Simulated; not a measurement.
Worked calculation: transient enhanced diffusion after implantation: plus-n interstitials, dissolving clusters and loss to the surface. Computed by a small Python program that keeps every step. Command: `OMP_NUM_THREADS=1 python calculate.py 3023684 3023685 out.jsonl ted walk`. One thread of a shared host (Intel(R) Xeon(R) Processor @ 2.30GHz), about 0.01 s of CPU time with the checks. Intermediate numbers are printed to about 5 digits and carried at full precision; extremes and crossings named in words are read from the listed rows.

The implant leaves n Q interstitials in clusters at depth R_p. While clusters last they hold the free interstitials at a supersaturation S = C_I/C_I*; interstitials drain to the surface, and the part f_I of the dopant diffusion that uses interstitials speeds up in proportion to S.

Inputs (values chosen for the exercise, modelled on arsenic in silicon):
```
quantity                                        value      unit
dopant prefactor D0                              8.38    cm^2/s
dopant activation energy E                       3.95        eV
interstitial share f_I of the diffusion           0.4         -
prefactor of D_I C_I*                         1.8e+26  1/(cm s)
activation energy of D_I C_I*                    4.97        eV
prefactor S0 of the supersaturation           5.7e-05         -
energy E_S of the supersaturation                1.62        eV
implant dose Q                                  3e+14    1/cm^2
interstitials kept per ion n                      1.5         -
depth of the damage R_p                            87        nm
surface recombination length L_s                  2.5        nm
starting width of the dopant profile sigma_0       35        nm
anneal (peak) temperature T                      1075         C
hold time t                                      2700         s
```

Anneal: isothermal.

Constants: k_B = 8.617333262e-05 eV/K.

## Rates at the anneal temperature

D* = D0 exp(-E/(k_B T)); D_I C_I* = P0 exp(-E_I/(k_B T)); S = 1 + S0 exp(E_S/(k_B T)); flux to the surface J = D_I C_I* (S - 1)/(R_p + L_s); D/D* = f_I S + (1 - f_I)/S, taking vacancies as depleted to 1/S. 1 nm = 1e-7 cm. Temperatures in kelvin are T(C) + 273.15.

equilibrium diffusivity D* = 1.4355e-14 cm^2/s

D_I C_I* = 4.7420e+07 1/(cm s)

supersaturation S = 65.850

flux J = 3.4359e+14 1/(cm^2 s)

enhancement D/D* = 26.349

## Duration and total effect at this temperature

The clusters last tau = n Q/J. If they dissolve fully at this T, the extra budget is (D/D* - 1) D* tau.

duration tau = 1.3097 s

extra budget if complete = 4.7656e-13 cm^2

For f_I S well above 1 this is f_I n Q (R_p + L_s) D*/(D_I C_I*) = 4.88e-13 cm^2, which does not depend on S.

## The anneal

Isothermal: T is constant for the time t. Integrate dN/dt = -J while N > 0 from N = n Q, and d(Dt)/dt = D* (D/D*) while N > 0, D* afterwards; sigma^2 = sigma_0^2 + 2 (Dt).

budget (Dt) with the transient = 3.9234e-11 cm^2

budget without it = 3.8757e-11 cm^2

share of interstitials left = 0

final width sigma = 95.246 nm

width without the transient = 94.744 nm

The clusters are gone before the end. The budget is 1.01 times the equilibrium one. Caution: at doses this high heavy ions amorphise the silicon, boron forms immobile clusters with interstitials, and loops may form; each changes the number of interstitials released. Caution: a constant S is a simplification: real clusters ripen, so S falls during the anneal; extrinsic diffusion, dopant clustering and the effect of the surface on the dopant profile are ignored.

## Complete anneals at different temperatures

Each row is isothermal and lasts just tau = n Q/J; total budget D* (D/D*) tau, equilibrium part D* tau; sigma^2 = sigma_0^2 + 2 (Dt).

Removing all clusters:
```
T (C)      S     tau (s)  total budget (cm^2)  equilibrium part (cm^2)  sigma (nm)
700    13983  8.7694e+04           1.4372e-11               2.5694e-15      64.026
750     5441  1.2449e+04           7.9325e-12               3.6449e-15      53.024
800     2312  2.1199e+03           4.6284e-12               5.0048e-15      46.375
850     1061  4.2262e+02           2.8340e-12               6.6807e-15      42.330
900      520  9.6667e+01           1.8103e-12               8.7010e-15      39.838
950      271  2.4945e+01           1.2007e-12               1.1090e-14      38.277
1000     148  7.1598e+00           8.2359e-13               1.3868e-14      37.279
1050      85  2.2583e+00           5.8261e-13               1.7052e-14      36.627
1100      51  7.7475e-01           4.2413e-13               2.0653e-14      36.192
```

tau falls by a factor 110000 from the first row to the last, with an activation energy near E_I - E_S = 3.35 eV. The total budget goes from 1.44e-11 to 4.24e-13 cm^2: a hotter anneal gives less diffusion, as D*/(D_I C_I*) falls with an energy E_I - E = 1.02 eV. This is why damage is removed hot and fast.

Checks made by the program: budget against direct integration (relative difference below 1e-10).
